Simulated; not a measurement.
# Inputs raised by 10 %, one at a time

Model: hydrogen passivation and dissociation of interface defects with a spread of activation energies. Computed by a small Python program. Command: `OMP_NUM_THREADS=1 python calculate.py 3029398 3029399 out.jsonl passivation sens`. One thread of a shared host (Intel(R) Xeon(R) Processor @ 2.30GHz), about 0.01 s of CPU time with the checks.

All defects start passivated and lose hydrogen by HP -> P + H; no hydrogen is supplied. Activation energies are normally distributed.

Inputs (values chosen for the exercise, close to those used for dangling bonds at Si/SiO2): defect density N_0 = 1.2e+12 cm^-2; mean dissociation energy E_d = 2.81 eV; spread s_d = 0.079 eV; prefactor k_d0 = 3.3e+12 1/s; anneal temperature T = 640 K; anneal time t = 160 s.

Ambient: vacuum.

Constants: k_B = 8.617333262e-05 eV/K.

Method. b = k_d0 exp(-E_d/k_B T); the active share of one kind of site is 1 - exp(-b t). Full average: z from -5 to 5 in steps of 0.125 with normalised weights exp(-z^2/2), energy = mean + spread x z.

Runs:
```
input moved                  from        to  active share  active share, single energy  dissociation rate b (1/s)
base run                        -         -     1.097e-07                    3.934e-08                  2.459e-10
spread s_d (eV)             0.079    0.0869     1.361e-07                    3.934e-08                  2.459e-10
anneal temperature T (K)      640       704     9.433e-06                    4.041e-06                  2.526e-08
anneal time t (s)             160       176     1.207e-07                    4.328e-08                  2.459e-10
prefactor k_d0 (1/s)      3.3e+12  3.63e+12     1.207e-07                    4.328e-08                  2.705e-10
```

Exponents ln(y'/y) / ln(x'/x):
```
input                 active share  active share, single energy  dissociation rate b
spread s_d                   2.259                        0.000                0.000
anneal temperature T        46.731                       48.598               48.598
anneal time t                1.000                        1.000                0.000
prefactor k_d0               1.000                        1.000                1.000
```

To which inputs is each result most sensitive?

Among the inputs moved here: active share answers most in size to anneal temperature T (exponent +46.731), next to spread s_d (+2.259). Its exponent +1.000 in anneal time t: early dissociation, linear in time. Active share, single energy answers most in size to anneal temperature T (exponent +48.598), next to anneal time t (+1.000); its exponent is below 0.0005 for spread s_d. Dissociation rate b answers most in size to anneal temperature T (exponent +48.598), next to prefactor k_d0 (+1.000); its exponent is below 0.0005 for spread s_d, anneal time t.
